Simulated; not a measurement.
# Dopants and charged point defects at anneal temperature: Fermi-level effect, clustering and pairing, step by step

A worked calculation. Computed by a small Python program that keeps every step. Command: `OMP_NUM_THREADS=1 python calculate.py 3006437 3006438 out.jsonl pairing walk`. One thread of a shared host (Intel(R) Xeon(R) Processor @ 2.30GHz), about 0.02 s of CPU time with the checks. Intermediate numbers are printed to about 6 digits and carried at full precision; extremes and crossings named in words are read from the listed rows.

Boltzmann statistics and full ionisation of active dopants. Energies are counted from the valence band; the defect (a vacancy or self-interstitial) has five charge states, with all degeneracy factors one.

Inputs (values chosen for the exercise, with bands modelled on 4H-SiC): gap at 0 K E_g0 = 3.25 eV; Varshni alpha = 0.000331 eV/K; Varshni beta = 705 K; electron mass m_e = 0.378 m_0; valleys M_c = 3; hole mass m_h = 2.05 m_0; anneal temperature T = 1480 K; total dopant density N = 7.1e+19 cm^-3; formation enthalpy of the neutral defect H_f = 3.65 eV; formation entropy S_f = 2.9 k_B; site density N_s = 4.7e+22 cm^-3; intrinsic dopant diffusivity D_i = 1.8e-16 cm^2/s; anneal time t = 3 s; dopant atoms per cluster k = 4; cluster binding energy E_b = 3 eV.

Dopant: donor. Second part: clustering of the dopant.

defect levels as fractions of E_g(T): (2+/+), (+/0), (0/-), (-/2-): [0.047, 0.31, 0.55, 0.92]

Constants: m_0 = 9.1093837015e-31 kg; k_B = 1.380649e-23 J/K; h = 6.62607015e-34 J s; k_B = 8.617333262e-05 eV/K.

## The host at the anneal temperature

E_g = E_g0 - alpha T^2/(T + beta). N_c = 2 M_c (2 pi m_e k_B T/h^2)^(3/2) and N_v = 2 (2 pi m_h k_B T/h^2)^(3/2), masses in units of m_0. n_i = sqrt(N_c N_v) exp(-E_g/2 k_B T); E_i = E_g/2 + (k_B T/2) ln(N_v/N_c).

E_g = 2.91818 eV

k_B T = 0.127537 eV

n_i = 4.22863e+15 cm^-3

E_i = 1.55075 eV

effective density of states N_b of the majority band = 1.91709e+20 cm^-3

## Active and clustered dopant

n = A/2 + sqrt(A^2/4 + n_i^2) for an active density A. k ionised dopants and k carriers form one neutral cluster: C = N_s (A/N_s)^k (n/N_b)^k exp(E_b/k_B T), N_b the effective density of states of the majority band, and N = A + k C (60 bisections in ln A between ln N - 90 and ln N).

active density A = 5.06607e+19 cm^-3

clusters C = 5.08482e+18 cm^-3

active share = 0.713531

29 % of the dopant is lost to clusters.

## Carrier density and Fermi level

chi = n/n_i (for acceptors n_i/p); E_F = E_i + k_B T ln chi; field enhancement h = 1 + A/sqrt(A^2 + 4 n_i^2).

n = 5.06607e+19 cm^-3

chi = 11980.4

E_F = 2.74845 eV

field enhancement h = 2.00000

The doping is 12000 n_i: extrinsic conditions.

## Charged defects

C_0 = N_s exp(S_f/k_B) exp(-H_f/k_B T). Ratios to the neutral state at E_F = E_i: r_+ = exp((E(+/0) - E_i)/k_B T), r_2+ = r_+ exp((E(2+/+) - E_i)/k_B T), r_- = exp((E_i - E(0/-))/k_B T), r_2- = r_- exp((E_i - E(-/2-))/k_B T); at other E_F state q scales as chi^(-q). The enhancement is sum r_q chi^(-q)/sum r_q. The charge on the defects is left out of neutrality.

neutral defects C_0 = 3.17958e+11 cm^-3

Charge states:
```
state      ratio r  intrinsic (cm^-3)  doped (cm^-3)
2+     9.68584e-08        3.07969e+04    2.14568e-04
+      6.30673e-03        2.00527e+09    1.67380e+05
0      1.00000e+00        3.17958e+11    3.17958e+11
-      6.53549e-01        2.07801e+11    2.48954e+15
2-     8.99102e-05        2.85876e+07    4.10318e+15
```

all defects, doped = 6.59303e+15 cm^-3

enhancement over intrinsic = 12491.7

mean charge = -1.62230 e

Doping leaves the neutral state alone and multiplies the total by 12500; the most common state is 2- (in intrinsic material 0).

## Dopant diffusivity

If every charge state of the defect carries the dopant equally well, D = D_i x enhancement x h x (active share A/N, a rough stand-in that overstates the dA/dN which immobile clusters call for), D_i being an input held fixed when T or H_f is moved; diffusion length 2 sqrt(D t).

effective diffusivity D = 3.20876e-12 cm^2/s

D/D_i = 17826.5

diffusion length = 62.0525 nm

Caution: so large an enhancement assumes that highly charged defects carry the dopant as well as neutral ones; measured enhancements are far smaller.

## Against doping

chi = n/n_i; h = 1 + A/sqrt(A^2 + 4 n_i^2); the dopant diffusivity over its intrinsic value is D/D_i = enhancement x h x A/N, if every charge state carries the dopant equally well.

Trend at the anneal temperature:
```
N (cm^-3)  active A (cm^-3)          chi  defect enhancement  mean charge        D/D_i
1.30e+14        1.30000e+14  1.01549e+00         1.00604e+00     -0.39381  1.02150e+00
7.20e+14        7.20000e+14  1.08875e+00         1.03464e+00     -0.41106  1.12241e+00
4.10e+15        4.10000e+15  1.59611e+00         1.23336e+00     -0.50781  1.77139e+00
2.40e+16        2.40000e+16  5.84663e+00         2.90685e+00     -0.79295  5.64846e+00
1.30e+17        1.30000e+17  3.07753e+01         1.27706e+01     -0.95682  2.55143e+01
7.70e+17        7.70000e+17  1.82097e+02         7.40934e+01     -1.01611  1.48182e+02
4.40e+18        4.40000e+18  1.04053e+03         4.68919e+02     -1.12378  9.37837e+02
2.50e+19        2.49301e+19  5.89554e+03         4.20439e+03     -1.44763  8.38526e+03
1.40e+20        6.01092e+19  1.42148e+04         1.65418e+04     -1.66159  1.42045e+04
```

Well below n_i = 4.23e15 cm^-3 chi and the enhancement are near 1. At any doping d ln(enhancement)/d ln chi equals minus the mean charge, which goes from -0.39 to -1.66 over the rows. Clustering bends A over: its exponent in N falls to 0.51, towards 1/(2k) = 0.125.

## Activation against anneal temperature

The formulas are those given above.

Equilibrium activation:
```
T (K)  n_i (cm^-3)  active A (cm^-3)  clusters C (cm^-3)  active share
890    3.36543e+11       5.69914e+18         1.63252e+19      0.080270
1040   9.71372e+12       1.27816e+19         1.45546e+19      0.180022
1180   1.06897e+14       2.25601e+19         1.21100e+19      0.317748
1330   8.17833e+14       3.59272e+19         8.76819e+18      0.506017
1480   4.22863e+15       5.06607e+19         5.08482e+18      0.713531
1630   1.64285e+16       6.32636e+19         1.93411e+18      0.891036
1780   5.14690e+16       6.94154e+19         3.96139e+17      0.977682
```

The active share goes from 0.0803 at 890 K to 0.978 at 1780 K, so a layer activated by a hot, short anneal is metastable and deactivates in later, cooler steps if the dopant can move.

Checks made by the program: conservation of the dopant (relative difference below 1e-10); ratios against Boltzmann factors of formation energies at E_F (relative difference below 1e-10).
